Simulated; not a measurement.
Leakage through a gate insulator: direct, Fowler-Nordheim, trap-assisted and Poole-Frenkel currents. Which input was changed? Computed by a small Python program. Command: `OMP_NUM_THREADS=1 python calculate.py 3002517 3002518 out.jsonl oxideleak which`. One thread of a shared host (Intel(R) Xeon(R) Processor @ 2.30GHz), about 0.06 s of CPU time with the checks.

Electrons enter from the cathode Fermi level at x = 0; the conduction band of the insulator lies phi_b - e F x above it, F = V/t. WKB exponents use a parabolic band with mass m.

Inputs (values chosen for the exercise, with an insulator like SiO2): thickness t = 1.7 nm; barrier phi_b = 3.19 eV; tunnelling mass m = 0.44 m_0; static constant eps_ox = 4.01; voltage across the insulator V = 1.4 V; trap depth phi_t = 2.5 eV; trap density N_t = 2.1e+18 cm^-3; attempt rate nu_0 = 4e+13 1/s; activation of capture E_a = 0.22 eV; temperature T = 300 K.

Constants: hbar^2/(2 m_0) = 3.80998212 eV angstrom^2; e = 1.602176634e-19 C; hbar = 1.054571817e-34 J s; k_B = 8.617333262e-05 eV/K.

Method:
- For a level a distance phi(x) below the band, the WKB exponent is 2 int kappa dx with kappa = sqrt(m phi/(hbar^2/2m_0)); for a linear barrier from phi_1 down to phi_2 = max(phi_1 - e F d, 0) it is G = (4/3) sqrt(m/(hbar^2/2m_0)) (phi_1^(3/2) - phi_2^(3/2))/(e F).
- J_tun = e^3 F^2/(16 pi^2 hbar m phi_b) x exp(-G) / [1 - sqrt(phi_2/phi_b)]^2 with the free-electron mass in the cathode (m in m_0), phi_2 = max(phi_b - e V, 0): direct tunnelling for e V < phi_b, Fowler-Nordheim above. Image forces, back-flow and the limit on supply are left out, so J_tun is overstated below about 0.5 V.
- Equivalent oxide thickness = 3.9 t/eps_ox.
- A trap at depth x lies phi_t below the band. Capture: tunnel at the cathode Fermi level from 0 to x (G_in from phi_1 = phi_b), rate nu_0 exp(-G_in - E_c/k_B T) with E_c = E_a + max(phi_b - phi_t - e F x, 0), the last term being the height of the trap above the cathode Fermi level. Emission: tunnel from the trap level to the anode (G_out from phi_1 = phi_t over t - x), rate nu_0 exp(-G_out - E_a/k_B T). Re-emission to the cathode follows from detailed balance, rate_back = rate_in exp(dE/k_B T) with dE = phi_b - phi_t - e F x. Each trap passes R = rate_in rate_out/(rate_in + rate_back + rate_out) electrons per second; filling from the anode is left out.
- J_TAT = e N_t int_0^t R dx by the midpoint rule on 400 intervals; the most effective depth is the midpoint with the largest R, rounded to 0.01 nm.
- J = J_tun + J_TAT (the Poole-Frenkel bound is not added); the ratio J/J_tun is the excess that stress-made traps add.

Question. One of these inputs alone was changed, within the range given: thickness t (0.85 to 3.4); barrier phi_b (1.595 to 6.38); trap depth phi_t (1.25 to 5); activation of capture E_a (0.11 to 0.44). Which one, and to what value?

Results:
```
run     tunnelling current J_tun (A/cm^2)  total current J (A/cm^2)  trap-assisted current J_TAT (A/cm^2)
before                       1.517874e+01              1.518065e+01                           0.001903206
after                        2.721737e-02              2.731949e-02                           0.000102122
```

Answer.

Each candidate set to reproduce tunnelling current J_tun, and what it then gives:
```
candidate                       range searched  value needed  total current J (A/cm^2)  trap-assisted current J_TAT (A/cm^2)
thickness t (nm)                   0.85 to 3.4         2.240                  0.027319                            1.0212e-04
barrier phi_b (eV)               1.595 to 6.38         5.449                  0.027217                            1.7106e-36
trap depth phi_t (eV)                1.25 to 5     no effect                         -                                     -
activation of capture E_a (eV)    0.11 to 0.44     no effect                         -                                     -
```

Only thickness t fits every result: it went from 1.7 to 2.24 nm. The next best candidate, barrier phi_b, misses one result by 100 %.
